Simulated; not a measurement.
Worked calculation: Kronig-Penney superlattice by transfer matrices. Values are carried at full precision from step to step, so a last printed digit may differ when a step is redone from the rounded ones.

Wells (width a, potential 0, mass mw) alternate with barriers (width b, height V0, mass mb); period d = a + b; c = hbar^2/2m0. The vector (psi, psi'/m) is continuous, and a layer of thickness t carries it by M = [[cos kt, (m/k) sin kt], [-(k/m) sin kt, cos kt]] with k = sqrt(m (E - V)/c); for E < V, k = i kappa gives [[cosh, (m/kappa) sinh], [(kappa/m) sinh, cosh]] of kappa t. A Bloch state obeys cos(q d) = tr(Mb Mw)/2.

Constants: hbar^2/2m0 = 3.80998211 eV angstrom^2; hbar = 6.58211957e-16 eV s.

Values chosen for the exercise (near those of a GaAs superlattice with barriers of AlAs, Gamma valley only: the X edge of AlAs, about 0.2 eV up, is left out; the results hold for these values, not for the real material): a = 51 angstrom (well width); b = 6 angstrom (barrier width); V0 = 0.966 eV (barrier height); mw = 0.0654 m0 (mass in the wells); mb = 0.145 m0 (mass in the barriers); E = 0.3499 eV (trial energy); F = 20 kV/cm (field along the axis).

## Layer matrices at one energy

Form the matrix of the well and of the barrier at E.

k in the well = 0.07750 1/angstrom
kappa in the barrier = 0.15313 1/angstrom

Mw (angstrom units):
```
[[-0.68886, -0.61172],
 [0.85901, -0.68886]]
```

Mb (angstrom units):
```
[[1.4526, 0.99767],
 [1.1126, 1.4526]]
```

## The matrix of one period

Multiply M = Mb Mw and take half the trace. If its size is at most 1, E lies in a miniband and q d = arccos(tr M/2); otherwise the state decays by exp(-arccosh|tr M/2|) a period.

M:
```
[[-0.14362, -1.5758],
 [0.48136, -1.6812]]
```

tr M/2 = -0.9124
q d in a band, or the decay exponent in a gap = 2.720

E lies in a miniband; det M = 1.0000, as for any such product.

## Miniband edges

The edges are the energies where tr M/2 = +1 (q = 0) or -1 (q = pi/d); the first three minibands.

Minibands:
```
band  bottom (eV)  top (eV)  width (meV)
1          0.0696    0.1457         76.0
2          0.3395    0.5918        252.2
3          0.8997    1.3597        460.1
```

2 minibands of these lie wholly below V0. The first gap is 193.9 meV wide; the single well of width a has E1 = 0.1062 eV, inside the first miniband.

## Dispersion along the axis

Solve tr M/2 = cos(q d) inside each miniband at q d/pi = 0, 1/6, ..., 1. The cosine form is E_bottom + (W/2)(1 - cos q d) with the true width W.

Energies (eV):
```
q d/pi  band 1  cosine form  band 2
0.000   0.0696       0.0696  0.5918
0.167   0.0731       0.0747  0.5666
0.333   0.0832       0.0886  0.5114
0.500   0.0992       0.1076  0.4506
0.667   0.1188       0.1267  0.3957
0.833   0.1374       0.1406  0.3553
1.000   0.1457       0.1457  0.3395
```

The cosine form, which holds for hopping between neighbouring wells alone, misses band 1 by at most 8.5 meV, 11 % of its width.

## Mass along the axis

With f(E) = tr M/2, 1 - (q d)^2/2 = 1 + f'(E_bottom)(E - E_bottom) gives m_z = -2 c f'/d^2 (f' by a central difference of 1e-6 eV at the bottom of band 1). The cosine form gives 4 c/(W d^2), W the width of band 1 between tr M/2 = +1 and -1.

f' = -39.46 1/eV
m_z = 0.09256 m0
m_z of the cosine form = 0.06168 m0
W = 76.05 meV

The mass along the axis is 1.42 times mw.

## In a field along the axis

One-band picture: ladder spacing e F d, Bloch frequency e F d/(2 pi hbar), and extent W/(e F) of a Stark state, with W the width of band 1; 1 kV/cm = 1e-5 V/angstrom.

e F d = 11.400 meV
Bloch frequency = 2.757 THz
W/(e F d) = 6.67 periods

The state spreads over about 7 periods.

## Checks

- Bottom of band 1 from 121 plane waves (the mass step taken by inverting the matrix of m) against the transfer matrix, eV: both 0.0696.

Run: a small program, `OMP_NUM_THREADS=1 python calculate.py 1252149 1252150 out.jsonl`; Intel(R) Xeon(R) Processor @ 2.30GHz, one thread, shared host; about 0.04 s of CPU time with all checks.
